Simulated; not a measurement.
Scattering rates of a carrier in a spherical band by Fermi's golden rule: one step, computed by a small program. Command: `OMP_NUM_THREADS=1 python calculate.py 3002473 3002474 out.jsonl scatter walk`. One thread of a shared host (Intel(R) Xeon(R) Processor @ 2.30GHz), about 0.01 s of CPU time with the checks.

For isotropic or elastic processes the rate listed is the momentum relaxation rate; for polar optical scattering the out-scattering rate W and the momentum rate W (1 - (k'/k) <cos>) differ. Transfer to upper valleys is left out, so total rates above their minima (about 0.3 eV in GaAs) are too low.

Question. Polar optical phonons. Parabolic band: E = hbar^2 k^2/(2 m), speed v = hbar k/m, states per spin, volume and energy g(E) = m k/(2 pi^2 hbar^2). Masses are multiplied by m_0 and all formulas are in SI units. Phonon occupation N_q = 1/(exp(hbar w/(k_B T)) - 1). Polar optical, unscreened: W = e^2 w (1/eps_inf - 1/eps_s) m (1 + 2 alpha E') ln|(k + k')/(k - k')| / (4 pi eps_0 hbar^2 k), times N_q for absorption (E' = E + hbar w) and N_q + 1 for emission (E' = E - hbar w > 0), with alpha = 0 for a parabolic band; mean cosine of the angle <cos> = (k^2 + k'^2)/(2 k k') - 1/ln|(k + k')/(k - k')|. Momentum rate of a polar process: W (1 - (k'/k) <cos>).

Inputs (values chosen for the exercise, modelled on CdS): effective mass m = 0.195 m_0; static permittivity eps_s = 8.7; high-frequency permittivity eps_inf = 5.3; optical phonon energy hbar w = 38.4 meV; temperature T = 300 K; carrier energy E = 16 meV.

Crystal: polar. Band: parabolic. Impurity formula: Brooks-Herring. Further scattering: alloy.

Constants: k_B = 8.617333262e-05 eV/K; m_0 = 9.1093837015e-31 kg; e = 1.602176634e-19 C; hbar = 1.054571817e-34 J s; hbar = 6.582119569e-16 eV s; eps_0 = 8.8541878128e-12 F/m.

Give: Polar optical processes at E.

Answer.

Polar optical processes at E:
```
process                W (1/s)    <cos>  momentum rate (1/s)
optical absorption  1.9697e+13  0.37000           6.2589e+12
optical emission             0  0.00000                    0
```

E lies below hbar w, so emission is forbidden. The 1/q^2 coupling favours forward scattering: for absorption <cos> = 0.37 and the momentum rate is 0.32 times W.
